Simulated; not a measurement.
# Isotype n-N heterojunction, non-linear Poisson equation by Newton steps, Boltzmann statistics, step by step

Computed by a small program: `OMP_NUM_THREADS=1 python calculate.py 2040066 2040067 out.jsonl`, one thread of a shared Intel Xeon 2.30GHz, about 0.01 s for the whole run. Printed values are rounded.

One dimension, material 1 (n-type) at x < 0 and material 2 (n-type) at x > 0. Band edges: Ec = -psi in material 1 and -psi + dEc in material 2, Ev = Ec - Eg. Equilibrium, Fermi level at 0. n = Nc F((EFn - Ec)/Vt), p = Nv F((Ev - EFp)/Vt), with F(eta) = exp(eta) (Boltzmann statistics); full ionisation, no interface charge, classical densities; the doping types are chosen for the exercise.

Parameters, values chosen for the exercise; band and dielectric values close to those of In0.53Ga0.47As and InP: temperature T = 300 K; band gap of material 1 Eg1 = 0.732 eV; relative permittivity of material 1 er1 = 13.7; conduction-band density of states of material 1 Nc1 = 2.12e17 cm^-3; valence-band density of states of material 1 Nv1 = 7.85e18 cm^-3; band gap of material 2 Eg2 = 1.33 eV; relative permittivity of material 2 er2 = 12.7; conduction-band density of states of material 2 Nc2 = 5.63e17 cm^-3; valence-band density of states of material 2 Nv2 = 1.09e19 cm^-3; conduction-band offset Ec2 - Ec1 dEc = 0.26 eV; donor density of material 1 N1 = 2.9e16 cm^-3; donor density of material 2 N2 = 5.8e16 cm^-3; bias of side 1 against side 2 V = 0 V.

Constants: q = 1.602176634e-19 C, kB = 1.380649e-23 J/K, Vt = kB T/q, eps0 = 8.8541878128e-14 F/cm where lengths are in cm. Results are converted to the units shown.

Range of the model: At the interface a carrier density exceeds a fifth of the band density of states, where Boltzmann statistics overestimate it. The accumulation layer is thin enough for quantum confinement, which this classical model leaves out.

## Offsets and end potentials

dEv = Ev1 - Ev2 = Eg2 - Eg1 - dEc. Neutrality of the majority carriers far from the junction: Nc1 F(psi_L/Vt) = N1 and Nc2 F((V + psi_R - dEc)/Vt) = N2. Total bending psi_R - psi_L.

dEv = 0.338 eV
psi_L = -0.05142714 V
psi_R = 0.2012426 V
psi_R - psi_L = 0.2526698 V

The alignment is straddling (type I): dEc and dEv have the same sign.

## Permittivity of the intervals

```
node,x (nm)
0,-272
1,-188
2,-127
3,-81.6
4,-48.5
5,-24.2
6,-6.5
7,6.5
8,28.1
9,64.1
10,124
11,224
```

er1 or er2; the interface lies midway in its interval, which gets the series value 2 er1 er2/(er1 + er2).

```
interval,eps_r
0,13.7
1,13.7
2,13.7
3,13.7
4,13.7
5,13.7
6,13.18106
7,12.7
8,12.7
9,12.7
10,12.7
```

## Couplings between neighbouring nodes

a_i = eps0 eps_r/h_i for the interval from node i to i + 1, with h_i = x_(i+1) - x_i in cm.

```
interval,coupling a_i (F/cm^2)
0,1.444076e-7
1,1.988563e-7
2,2.671858e-7
3,3.664724e-7
4,4.991867e-7
5,6.853241e-7
6,8.977507e-7
7,5.205935e-7
8,3.123561e-7
9,1.877265e-7
10,1.124482e-7
```

## Starting potential

```
node,material
0,1
1,1
2,1
3,1
4,1
5,1
6,1
7,2
8,2
9,2
10,2
11,2
```

psi_L on the nodes of material 1 and psi_R on those of material 2.

```
node,psi at the start (V)
0,-0.0514271
1,-0.0514271
2,-0.0514271
3,-0.0514271
4,-0.0514271
5,-0.0514271
6,-0.0514271
7,0.2012426
8,0.2012426
9,0.2012426
10,0.2012426
11,0.2012426
```

## Iteration 1: densities, residual and Jacobian diagonal

n_i = Nc F(a_n), a_n = (V - Ec_i)/Vt; p_i = Nv F(a_p), a_p = (Ec_i - Eg)/Vt; rho_i = p_i - n_i + C_i with C = +N1 or +N2; g_i = (n_i + p_i)/Vt. Box widths w_i = (h_(i-1) + h_i)/2 in cm. Residual F_i = a_i (psi_(i+1) - psi_i) - a_(i-1) (psi_i - psi_(i-1)) + q rho_i w_i; Jacobian: a_(i-1) and a_i beside the diagonal, b_i = -a_(i-1) - a_i - q g_i w_i on it. The two end nodes are fixed.

```
node,n (cm^-3),p (cm^-3)
0,2.9e16,2.895668e7
1,2.9e16,2.895668e7
2,2.9e16,2.895668e7
3,2.9e16,2.895668e7
4,2.9e16,2.895668e7
5,2.9e16,2.895668e7
6,2.9e16,2.895668e7
7,5.8e16,0.004802753
8,5.8e16,0.004802753
9,5.8e16,0.004802753
10,5.8e16,0.004802753
11,5.8e16,0.004802753
```

```
node,residual F (C/cm^2),diagonal b (F/cm^2)
1,3.363544e-17,-1.646287e-6
2,2.468146e-17,-1.422192e-6
3,1.820953e-17,-1.339088e-6
4,1.331500e-17,-1.381477e-6
5,9.742680e-18,-1.561938e-6
6,2.268344e-7,-1.858956e-6
7,-2.268344e-7,-2.040201e-6
8,0,-1.868179e-6
9,0,-2.223668e-6
10,0,-3.174016e-6
```

## Iteration 1: Newton step

Solve the tridiagonal system a_(i-1) d_(i-1) + b_i d_i + a_i d_(i+1) = -F_i for nodes 1 to 10, with d = 0 on fixed nodes. If the largest |d| exceeds 4 Vt, the whole step is scaled down so that it equals 4 Vt.

```
node,"Newton step d, before damping (V)"
1,0.0001408
2,0.0011658
3,0.0061005
4,0.0214413
5,0.0548591
6,0.1094129
7,-0.0679887
8,-0.0194040
9,-0.0027393
10,-0.0001620
```

```
node,psi after iteration 1 (V)
0,-0.0514271
1,-0.0512940
2,-0.0503253
3,-0.0456614
4,-0.0311626
5,0.0004211
6,0.0519809
7,0.1369854
8,0.1829036
9,0.1986536
10,0.2010895
11,0.2012426
```

## Iteration 2: densities, residual and Jacobian diagonal

As before.

```
node,n (cm^-3),p (cm^-3)
0,2.9e16,2.895668e7
1,2.914968e16,2.880799e7
2,3.026269e16,2.774848e7
3,3.624576e16,2.316805e7
4,6.350771e16,1.322271e7
5,2.154816e17,3.897055e6
6,1.583346e18,5.303601e5
7,4.830078e15,0.05767188
8,2.853291e16,0.009762752
9,5.247288e16,0.005308641
10,5.765747e16,0.004831285
11,5.8e16,0.004802753
```

```
node,residual F (C/cm^2),diagonal b (F/cm^2)
1,-4.471440e-13,-1.653013e-6
2,-2.277201e-11,-1.463823e-6
3,-4.892424e-10,-1.515343e-6
4,-5.414716e-9,-1.995259e-6
5,-4.317410e-8,-3.988948e-6
6,-3.412891e-7,-1.664570e-5
7,-3.767071e-8,-1.470131e-6
8,-5.388189e-9,-1.342227e-6
9,-2.161680e-10,-2.059419e-6
10,-1.300693e-12,-3.157044e-6
```

## Iteration 2: Newton step

As before.

```
node,"Newton step d, before damping (V)"
1,-0.00004904
2,-0.00040539
3,-0.00209925
4,-0.00704971
5,-0.01578961
6,-0.02377080
7,-0.04853403
8,-0.02370448
9,-0.00372047
10,-0.00022164
```

```
node,psi after iteration 2 (V)
0,-0.0514271
1,-0.0513431
2,-0.0507307
3,-0.0477607
4,-0.0382124
5,-0.0153685
6,0.0282101
7,0.0884514
8,0.1591991
9,0.1949332
10,0.2008679
11,0.2012426
```

## Course of the Newton iteration

Stop when the largest undamped |d| is below 1e-9 V, or after 12 iterations.

Course of the iteration:
```
iteration,largest |F| (C/cm^2),largest |d| (V),at node
1,2.27e-7,0.109,6
2,3.41e-7,0.0485,7
3,1.24e-7,0.0194,6
4,3.44e-8,0.0102,6
5,5.08e-9,2.09e-3,6
6,1.58e-10,6.98e-5,6
7,1.66e-13,7.42e-8,6
8,1.87e-19,8.39e-14,6
```

Converged in 8 iterations. Once the step is below 0.1 Vt, 3 more iteration(s) reach the threshold: near the solution the error is roughly squared each time.

## Band edges, densities and displacement

```
node,converged psi (V)
0,-0.0514271
1,-0.0513787
2,-0.0510256
3,-0.0493145
4,-0.0438295
5,-0.0306765
6,-0.0035626
7,0.0597910
8,0.1382920
9,0.1909517
10,0.2006274
11,0.2012426
```

Ec, Ev, n and p as defined; D = a_k (psi_(k+1) - psi_k) on the interval that holds the interface.

```
node,Ec (eV),Ev (eV),n (cm^-3),p (cm^-3)
0,0.0514271,-0.680573,2.9e16,2.895668e7
1,0.0513787,-0.680621,2.905442e16,2.890244e7
2,0.0510256,-0.680974,2.945399e16,2.851035e7
3,0.0493145,-0.682686,3.146945e16,2.668441e7
4,0.0438295,-0.688171,3.890747e16,2.158310e7
5,0.0306765,-0.701324,6.471328e16,1.297637e7
6,0.0035626,-0.728437,1.847082e17,4.546326e6
7,0.2002090,-1.129791,2.438624e14,1.142282
8,0.1217080,-1.208292,5.080462e15,0.05482960
9,0.0690483,-1.260952,3.895367e16,0.007151050
10,0.0593726,-1.270627,5.663600e16,0.004918421
11,0.0587574,-1.271243,5.8e16,0.004802753
```

D = 56.87574 nC/cm^2

## Check against the first integral

Exact first integral: on each side D^2/(2 eps0 er) = G, G = q [Vt (nI_j - nI_b) + Vt (pI_j - pI_b) - C (psi_j - psi_b)], with C = +N1 or +N2, b the neutral end of that side, and nI, pI the densities themselves. D is continuous, so er1 G1(psi_j) = er2 G2(psi_j) fixes psi_j. Ends from Nc1 F(psi_L/Vt) = N1 and Nc2 F((V + psi_R - dEc)/Vt) = N2. D is counted positive when psi rises towards material 2.

psi_j = 0.01850862 V
D = 57.26344 nC/cm^2
psi_j - psi_L = 0.06993575 V
psi_R - psi_j = 0.1827340 V
Ec1 - EFn at the interface = -0.01850862 eV
Ec2 - EFn at the interface = 0.2414914 eV

Material 2 takes 72.3 % of the bending. The 12-node mesh gave D = 56.88 nC/cm^2, 0.68 % below the exact value in size.
